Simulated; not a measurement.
Inside a calculation. Model: thermodynamics of metal silicides: hull, first phase, silicon consumed, nucleation and stability against SiO2. Computed by a small Python program that keeps every step. Command: `OMP_NUM_THREADS=1 python calculate.py 3009128 3009129 out.jsonl silphase walk`. One thread of a shared host (Intel(R) Xeon(R) Processor @ 2.30GHz), about 0.01 s of CPU time with the checks. Intermediate numbers are printed to about 5 digits and carried at full precision; extremes and crossings named in words are read from the listed rows.

Entropies of formation of the solids are neglected, so heats stand for free energies. Si fractions: M5Si3 0.3750, MSi 0.5000, MSi2 0.6667.

Inputs (values chosen for the exercise, for a model metal):
```
quantity                                      value          unit
heat of formation of M5Si3                    -68.2  kJ/mol atoms
heat of formation of MSi                      -66.4  kJ/mol atoms
heat of formation of MSi2                     -48.7  kJ/mol atoms
molar volume of M                             10.64      cm^3/mol
molar volume of Si                            12.06      cm^3/mol
Si fraction x_e at the lowest liquidus         0.28             -
metal thickness t                                29            nm
silicon available t_Si                           51            nm
change of interface energy gamma               0.26         J/m^2
temperature T                                   675             K
dG of SiO2 at 900 K per mole of O2             -750        kJ/mol
dG of the oxide of M at 900 K per mole of O2   -793        kJ/mol
```

Phases: M5Si3, MSi, MSi2.

volumes of the three phases per mole of M (cm^3/mol): 15.3  18.3  26

resistivities of the three phases (microohm cm): 40  25  39

Constants: e = 1.602176634e-19 C; k_B = 8.617333262e-05 eV/K.

## Which phases are stable

A phase is stable if it lies below every straight line between a phase on its left and one on its right (M and Si at zero). Distance = its heat less the lowest such line, negative for a stable phase.

distance to the lowest tie line (kJ/mol atoms): M5Si3 -18.400, MSi -6.557, MSi2 -4.433

All three are stable.

## First phase

Effective heat of formation: at the interface the mixture has the Si fraction x_e; the limiting element scales the heat, H_eff = H x_e/x if x_e < x, H (1 - x_e)/(1 - x) otherwise. The rule names the most negative as the first phase; its restriction to congruently melting phases is left out here.

H_eff (kJ/mol atoms): M5Si3 -50.923, MSi -37.184, MSi2 -20.454

most negative H_eff = -50.923 kJ/mol atoms

The rule picks M5Si3, ahead of MSi by 13.7 kJ/mol. The rule is empirical and ignores nucleation barriers.

## Thickness, silicon consumed, volume change, sheet resistance

Per phase M_a Si_b, for ample silicon (not limited to t_Si): silicide thickness = t V/V_M; silicon consumed = t (b/a) V_Si/V_M; net volume change = V/(V_M + (b/a) V_Si) - 1; the top surface lies (silicide thickness - silicon consumed) above the old interface; sheet resistance = resistivity/thickness.

Films:
```
phase  thickness (nm)  Si consumed (nm)  volume change (%)  top above old interface (nm)  sheet resistance (ohm)
M5Si3          41.701            19.722            -14.410                        21.979                  9.5921
MSi            49.878            32.870            -19.383                        17.008                  5.0122
MSi2           70.865            65.741            -25.201                         5.124                  5.5034
```

silicon consumed by MSi = 32.870 nm

sheet resistance of MSi = 5.0122 ohm

For a given sheet resistance the silicon consumed goes as resistivity x (b/a)/V: M5Si3 1.57, MSi 1.37, MSi2 3.00. It is least for MSi, which matters on shallow junctions and thin silicon. All three reactions shrink the total volume.

## End state on a thin silicon layer

Overall Si fraction x0 = (t_Si/V_Si)/(t_Si/V_Si + t/V_M). In equilibrium the two stable phases that bracket x0 share the atoms by the lever rule.

overall Si fraction x0 = 0.60808

End state: MSi + MSi2

share of atoms in the Si-richer phase = 0.64849

## Nucleation of MSi2 from MSi and Si

Where free silicon remains, MSi + Si -> MSi2 gains dH = 3 H(MSi2) - 2 H(MSi) per mole of M; per volume dG = |dH|/V(MSi2); r* = 2 gamma/dG, W* = 16 pi gamma^3/(3 dG^2). For comparison the same with MSi forming from the elements, 2 |H(MSi)|/V(MSi).

dH of the reaction = -13.3 kJ/mol M

driving force = 0.51154 kJ/cm^3

critical radius = 1.0165 nm

barrier W* = 7.0243 eV

W*/(k_B T) = 120.76

barrier for MSi from the elements = 0.034903 eV

The barrier is 200 times that of MSi from the elements, since little energy is left to gain: homogeneous nucleation is out of reach, and only sites that cut the interface energy (grain boundaries, triple junctions) can start it.

## Metal on SiO2

Per mole of O2: M + SiO2 -> oxide of M + (1/b) M_a Si_b has dG = G(oxide of M) - G(SiO2) + ((a + b)/b) H for each silicide; without silicide the last term is absent.

dG without silicide = -43 kJ/mol O2

dG with silicide (kJ/mol O2): M5Si3 -224.87, MSi -175.80, MSi2 -116.05

lowest dG = -224.87 kJ/mol O2

The metal reduces SiO2 even without forming a silicide.

## First phase against the interface composition

The formulas are those given above.

H_eff (kJ/mol atoms):
```
x_e     M5Si3      MSi     MSi2  first phase
0.10  -18.187  -13.280   -7.305        M5Si3
0.20  -36.373  -26.560  -14.610        M5Si3
0.30  -54.560  -39.840  -21.915        M5Si3
0.36  -65.472  -47.808  -26.298        M5Si3
0.42  -63.290  -55.776  -30.681        M5Si3
0.48  -56.742  -63.744  -35.064          MSi
0.54  -50.195  -61.088  -39.447          MSi
0.60  -43.648  -53.120  -43.830          MSi
0.66  -37.101  -45.152  -48.213         MSi2
0.75  -27.280  -33.200  -36.525         MSi2
```

Each phase is a triangle with its apex at its own composition. In order of x_e the first phase is M5Si3, then MSi, then MSi2. On either side of all three the ranking is that of H/x (Si-poor) or H/(1 - x) (Si-rich).

Checks made by the program: conservation of silicon atoms (relative difference below 1e-10).
